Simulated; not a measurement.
# Interface traps by the conductance method, one level: effects of single changes

MOS capacitor on an n-type substrate; psi is the band bending, negative in depletion; only majority carriers are counted. The traps exchange electrons with the conduction band; their admittance lies in parallel with Cd, and that pair in series with Cox and Rs. w = 2 pi f.

Inputs (values chosen for the exercise); band and dielectric values close to those of silicon:
```
symbol    value      unit                               meaning
T           200         K                           temperature
eps_r      11.5                           relative permittivity
Nd       3.7e15     cm^-3                         donor density
EOT          25        nm            equivalent oxide thickness
ps       -0.188         V                      band bending psi
sn      5.8e-15      cm^2   capture cross-section for electrons
vth       1.9e7      cm/s                      thermal velocity
Nt         1e10     cm^-2                  density of the level
Rs         0.11  ohm cm^2          series resistance times area
ft         0.61            occupation of the level at this bias
```

Constants: q = 1.602176634e-19 C, kB = 1.380649e-23 J/K, Vt = kB T/q, eps0 = 8.8541878128e-14 F/cm where lengths are in cm. Results are converted to the units shown.

Each table varies one quantity; the others keep the values above.

## Sensitivity to the trap density

At the peak frequency, f = 1947.5 Hz. Cox = 3.9 eps0/EOT, LD = sqrt(eps0 eps_r Vt/(q Nd)), u = psi/Vt, Cd = (eps0 eps_r/(sqrt(2) LD)) |exp(u) - 1|/sqrt(exp(u) - u - 1); ns = Nd exp(u); tau = ft/(sn vth ns), Cit = q Nt ft (1 - ft)/Vt. With x = w tau: Gp/w = Cit x/(1 + x^2), Cp = Cd + Cit/(1 + x^2). Z = Rs + 1/(i w Cox) + 1/(Gp + i w Cp); the bridge reads 1/Z = Gm + i w Cm. Ignoring Rs: Gp/w = w Cox^2 Gm/[Gm^2 + w^2 (Cox - Cm)^2].

Result of one run:
```
Nt (cm^-2)  Cit/Cox  Gp/w (nF/cm^2)  Cm (nF/cm^2)  Gm/w (nF/cm^2)
2.6e9       0.04163           2.875         33.92           1.638
```

What becomes of these results when the density of the level Nt is changed from 2.6e9 to 9.5e10 cm^-2, all else the same?

Result of the changed run:
```
Nt (cm^-2)  Cit/Cox  Gp/w (nF/cm^2)  Cm (nF/cm^2)  Gm/w (nF/cm^2)
9.5e10        1.521           105.0         79.22           21.70
```

The whole series:
```
Nt (cm^-2)   Cit/Cox  Gp/w (nF/cm^2)  Cm (nF/cm^2)  Gm/w (nF/cm^2)
4.3e8       0.006885          0.4755         32.51          0.2794
1.1e9        0.01761           1.216         32.94          0.7068
2.6e9        0.04163           2.875         33.92           1.638
6.4e9         0.1025           7.077         36.38           3.847
1.6e10        0.2562           17.69         42.46           8.556
3.9e10        0.6244           43.13         55.75           15.91
9.5e10         1.521           105.0         79.22           21.70
2.3e11         3.683           254.3         105.4           19.16
```

Gp/w is proportional to Nt, while the reading Gm/w goes from 0.279 through a maximum of 21.7 (at Nt = 9.5e10 among the rows listed) to 19.2 nF/cm^2, as Nt^(0.99) between the first two rows and Nt^(-0.14) between the last two. Once Cit exceeds Cox the oxide limits the signal, and the extraction rests on the small difference Cox - Cm.

## Admittance against frequency

Same model as above.

Admittance against frequency:
```
f (Hz)         x  Gp/w (nF/cm^2)  Cp (nF/cm^2)  Cm (nF/cm^2)  Gm/w (nF/cm^2)  extracted Gp/w (nF/cm^2)
40      0.020539         0.45404        64.146        43.804         0.21178                   0.45416
89      0.045699          1.0086        64.109        43.789         0.47059                    1.0088
200      0.10269          2.2475        63.924        43.712          1.0505                    2.2480
450      0.23106          4.8511        63.034        43.337          2.2865                    4.8524
1000     0.51347          8.9865        59.541        41.805          4.3802                    8.9889
2200      1.1296          10.976        51.756        37.983          5.7909                    10.980
5000      2.5674          7.4794        44.953        34.088          4.2543                    7.4862
11000     5.6482          3.7965        42.712        32.669          2.2220                    3.8103
25000     12.837          1.7124        42.173        32.317          1.0230                    1.7431
56000     28.755         0.76819        42.066        32.246         0.49162                   0.83665
1.3e5     66.752         0.33124        42.044        32.232         0.28802                   0.49004
```

Gp/w goes from 0.454 through a maximum of 11.0 (at f = 2200 Hz among the rows listed) to 0.331 nF/cm^2; the exact peak is 11.1 nF/cm^2 at 1950 Hz. Cp falls from 64.1 towards Cd = 42.0 nF/cm^2 as the traps cease to follow. Among the rows the measured Gm/w is largest at 2200 Hz. In the last row the extracted value is 48 % above the true one: the loss in Rs grows with frequency and passes for traps.

Numbers from a small program (`OMP_NUM_THREADS=1 python calculate.py 2030121 2030122 out.jsonl`; about 0.01 s on one thread of a shared Intel Xeon 2.30GHz).
